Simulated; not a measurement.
Inside a calculation. Model: p-channel MOS with a buried SiGe layer: buried and surface channels.

Numbers from a small program (`OMP_NUM_THREADS=1 python calculate.py 2042067 2042068 out.jsonl`; about 0.03 s on one thread of a shared Intel Xeon 2.30GHz). Printed values are rounded.

Gate, insulator, undoped silicon cap (tc), undoped SiGe layer (tw), n-type body with full ionisation. One permittivity for all semiconductor layers. u is the upward band bending at the top of the SiGe layer, where the buried holes p2 sit as a sheet; the surface holes p1 sit at the insulator. Each sheet is one two-dimensional band: p = D Vt ln(1 + exp(eta)), D = m m0 q/(pi hbar^2). E0 = Eg - Vt ln(Nc/Nd) is the height of the Fermi level above the valence edge in the neutral body. Cox = eps0 eox/tox.

Inputs (values chosen for the exercise); band and dielectric values close to those of silicon:
```
symbol    value        unit                                                                 meaning
T           350           K                                                             temperature
Eg          1.1          eV                                                                band gap
eps_r      11.7                                                               relative permittivity
Nc      3.52e19       cm^-3                                  conduction-band density of states at T
eox        8.99              relative permittivity of the gate insulator (close to aluminium oxide)
tox         7.6          nm                                                     insulator thickness
Nd       1.1e18       cm^-3                             donor density of the body below the channel
Vfb        0.35           V                                                       flat-band voltage
x          0.46                                              germanium fraction of the buried layer
kv         0.73          eV                                       valence-band offset per unit of x
tc          3.4          nm                                                   silicon cap thickness
tw          9.5          nm                                             thickness of the SiGe layer
m1         0.46          m0                          density-of-states mass of holes at the surface
m2         0.27          m0                             density-of-states mass of holes in the SiGe
u1           80  cm^2/(V s)                                            hole mobility at the surface
u2          380  cm^2/(V s)                                               hole mobility in the SiGe
Eq         0.04          eV                       quantisation energy, taken equal in both channels
Vg        -0.93           V                                                            gate voltage
```

Constants: q = 1.602176634e-19 C, kB = 1.380649e-23 J/K, hbar = 1.054571817e-34 J s, m0 = 9.1093837015e-31 kg, Vt = kB T/q, eps0 = 8.8541878128e-14 F/cm where lengths are in cm. Results are converted to the units shown.

Range of the model: Fixed quantisation energies and sheet charges are rough: real levels rise with the field, and thin caps let the two channels merge.

## Starting value

u = 0.69 V.

u at the start = 0.69 V

## Iteration 1: new u

Depletion below the SiGe: u - Vt = q Nd W^2/(2 eps0 eps_r) + q Nd W tw/(eps0 eps_r); N_dep = Nd W; eta2 = (u + kv x - Eq - E0)/Vt; us = u + q (N_dep + p2) tc/(eps0 eps_r); eta1 = (us - Eq - E0)/Vt; Vg = Vfb - us - q (N_dep + p1 + p2)/Cox. Newton step u(new) = u - (Vg(u) - Vg)/s, s = dVg/du by central differences over 1e-6 V.

W = 19.9272 nm
N_dep = 2.19199e12 cm^-2
p2 = 1.85606e12 cm^-2
us = 0.902863 V
p1 = 7.09519e10 cm^-2
Vg(u) = -1.18296 V
s = -12.4921
u after iteration 1 = 0.669750 V

## Iteration 2: new u

As before.

W = 19.5199 nm
N_dep = 2.14719e12 cm^-2
p2 = 1.07294e12 cm^-2
us = 0.839078 V
p1 = 8.60667e9 cm^-2
Vg(u) = -0.982988 V
s = -7.84826
u after iteration 2 = 0.662999 V

## Iteration 3: new u

As before.

W = 19.3828 nm
N_dep = 2.13211e12 cm^-2
p2 = 8.83179e11 cm^-2
us = 0.821555 V
p1 = 4.81574e9 cm^-2
Vg(u) = -0.933551 V
s = -6.82188
u after iteration 3 = 0.662478 V

## Course of the iteration

Stop when the step is below 1e-10 V, or after 40 iterations.

Course of the iteration:
```
iteration  u before the step (V)   step (V)
1                           0.69    -0.0202
2                       0.669750   -6.75e-3
3                       0.662999   -5.21e-4
4                       0.662478   -2.82e-6
5                       0.662476  -8.22e-11
```

Converged in 5 iterations.

## Hole sheets and mean mobility

converged u = 0.662476 V

Depletion below the SiGe: u - Vt = q Nd W^2/(2 eps0 eps_r) + q Nd W tw/(eps0 eps_r); N_dep = Nd W; eta2 = (u + kv x - Eq - E0)/Vt; us = u + q (N_dep + p2) tc/(eps0 eps_r); eta1 = (us - Eq - E0)/Vt; Vg = Vfb - us - q (N_dep + p1 + p2)/Cox. Share p2/(p1 + p2); mean mobility (u1 p1 + u2 p2)/(p1 + p2); field in the cap q (N_dep + p2)/(eps0 eps_r).

p2 = 8.69773e11 cm^-2
p1 = 4.61421e9 cm^-2
share in the SiGe = 99.4723 %
mean mobility = 378.417 cm^2/(V s)
field in the cap = 0.464088 MV/cm
drop across the cap = 0.157790 V

The drop across the cap is 0.470 of the offset kv x = 0.336 eV, so the surface is the shallower well for holes.
